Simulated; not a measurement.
# Image-sensor pixel with a pinned photodiode, signal and noise: what changes with what

A buried n layer between a heavily doped p+ surface layer and a p layer is emptied into a floating diffusion, read through a source follower with correlated double sampling (reset noise cancelled). One-dimensional abrupt junctions; no blooming, lag or crosstalk.

Inputs (values chosen for the exercise); material values close to those of silicon: temperature T = 300 K; band gap Eg = 1.11 eV; relative permittivity of the semiconductor eps_r = 11.7; conduction-band density of states at T Nc = 2.79e19 cm^-3; valence-band density of states at T Nv = 2.64e19 cm^-3; photodiode area A = 0.37 um^2; doping of the buried n layer Nn = 5e16 cm^-3; thickness of that layer a = 440 nm; doping of the p layer below Np = 1.7e16 cm^-3; built-in voltage Vb = 0.8 V; floating-diffusion capacitance Cf = 0.58 fF; usable swing of the floating diffusion dV = 0.6 V; source-follower gain As = 0.84; read noise at the output vn = 73 uV; absorption coefficient (light near 500 nm) al = 1.08 1/um; optical loss before the silicon Rf = 0.16; dead layer x1 = 0.08 um; depth of collection x2 = 2.5 um; generation lifetime tg = 0.0093 s; depleted depth Wd = 0.6 um; diffusion dark flux per ni^2 Jd = 6.6e6 x 1e-20 cm^4/s; gain non-uniformity pr = 1.1 %; exposure ti = 100 ms; photons on the photodiode per exposure Ph = 74.

Constants: q = 1.602176634e-19 C, kB = 1.380649e-23 J/K, Vt = kB T/q, eps0 = 8.8541878128e-14 F/cm where lengths are in cm. Results are converted to the units shown.

Each table varies one quantity; the others keep the values above.

## Signal-to-noise ratio against light level

conversion gain CG = q As/Cf; read noise in electrons vn/CG. QE = (1 - Rf)[exp(-al x1) - exp(-al x2)]. ni = sqrt(Nc Nv) exp(-Eg/(2 Vt)), Eg in volts; dark rates ni Wd A/tg (generation) and Jd ni^2 A (diffusion). Signal S = QE Ph; variance = S + dark rate x ti + (vn/CG)^2 + (pr S)^2; SNR = 20 log10(S/noise). The slope is d ln(S/noise)/d ln S.

Signal-to-noise ratio against light level:

| Ph | S (electrons) | noise (electrons) | SNR (dB) | slope |
|---|---|---|---|---|
| 1.4 | 0.9996 | 1.065 | -0.5476 | 0.5590 |
| 3.6 | 2.570 | 1.645 | 3.878 | 0.5246 |
| 9.4 | 6.712 | 2.617 | 8.179 | 0.5094 |
| 25 | 17.85 | 4.245 | 12.47 | 0.5026 |
| 64 | 45.70 | 6.788 | 16.56 | 0.4987 |
| 170 | 121.4 | 11.10 | 20.77 | 0.4933 |
| 430 | 307.0 | 17.85 | 24.71 | 0.4823 |
| 1100 | 785.4 | 29.33 | 28.56 | 0.4567 |
| 2900 | 2071 | 50.89 | 32.19 | 0.3999 |

What does the table show?

The SNR rises from -0.548 to 32.2 dB, and the slope falls from 0.559 to 0.400: 1 where read and dark noise rule, 1/2 for photon shot noise, 0 at the ceiling 1/pr = 39.2 dB. Shot noise equals the noise floor at S = 0.134 electrons and the non-uniformity at S = 8260.

## Effect of the thickness of that layer

With k = 1 + Nn/Np, the two depletion regions meet at depth x = a sqrt(k)/(1 + sqrt(k)) from the p+ side; pinning voltage Vp = q Nn x^2/(2 eps0 eps_r) - Vb. Electrons in the diode at zero bias: Nn A [a - x0 (1 + 1/sqrt(k))], x0 = sqrt(2 eps0 eps_r Vb/(q Nn)). Floating-diffusion limit Cf dV/q; full well FW is the smaller of the two; conversion gain CG = q As/Cf; read noise in electrons vn/CG. Signal S = QE Ph; variance = S + dark rate x ti + (vn/CG)^2 + (pr S)^2; SNR = 20 log10(S/noise); dynamic range 20 log10(FW/noise at S = 0).

The same in every row: read noise (electrons) = 0.3146; QE = 0.7140; dark rate (electrons/s) = 0.3481; SNR (dB) = 17.19.

Effect of the thickness of that layer:

| a (nm) | Vp (V) | FW (electrons) | dynamic range (dB) |
|---|---|---|---|
| 330 | 1.062 | 2103 | 75.19 |
| 370 | 1.541 | 2172 | 75.47 |
| 420 | 2.216 | 2172 | 75.47 |
| 470 | 2.977 | 2172 | 75.47 |
| 520 | 3.824 | 2172 | 75.47 |
| 590 | 5.152 | 2172 | 75.47 |
| 660 | 6.649 | 2172 | 75.47 |

As a goes from 330 to 660 nm, the SNR stays at 17.2 dB and the dynamic range stays near 75.4 dB. Vp rises from 1.06 to 6.65 V and FW rises from 2100 to 2170 electrons. For a = 420, 470, 520, 590, 660 Vp passes 2 V, too high to empty the diode fully into a floating diffusion at usual supplies.

## Effect of the absorption coefficient

Same model as above.

The same in every row: Vp (V) = 2.510; FW (electrons) = 2172; read noise (electrons) = 0.3146; dark rate (electrons/s) = 0.3481; dynamic range (dB) = 75.47.

Effect of the absorption coefficient:

| al (1/um) | QE | SNR (dB) |
|---|---|---|
| 0.01 | 0.02007 | 1.342 |
| 0.027 | 0.05302 | 5.789 |
| 0.074 | 0.1369 | 9.995 |
| 0.2 | 0.3172 | 13.67 |
| 0.55 | 0.5915 | 16.38 |
| 1.5 | 0.7253 | 17.26 |
| 4.1 | 0.6051 | 16.47 |
| 11 | 0.3484 | 14.08 |
| 30 | 0.07620 | 7.407 |

What does the comparison show?

As al goes from 0.01 to 30 1/um, the SNR goes from 1.34 through a maximum of 17.3 (at al = 1.5 1/um among the rows listed) to 7.41 dB and the dynamic range stays at 75.5 dB. QE goes from 0.0201 through a maximum of 0.725 (at al = 1.5 1/um among the rows listed) to 0.0762: weakly absorbed light passes through, strongly absorbed light dies in the dead layer. In every row Vp passes 2 V, too high to empty the diode fully into a floating diffusion at usual supplies.

Computed by a small program: `OMP_NUM_THREADS=1 python calculate.py 2630152 2630153 out.jsonl`, one thread of a shared Intel Xeon 2.30GHz, about 0.01 s for the whole run.
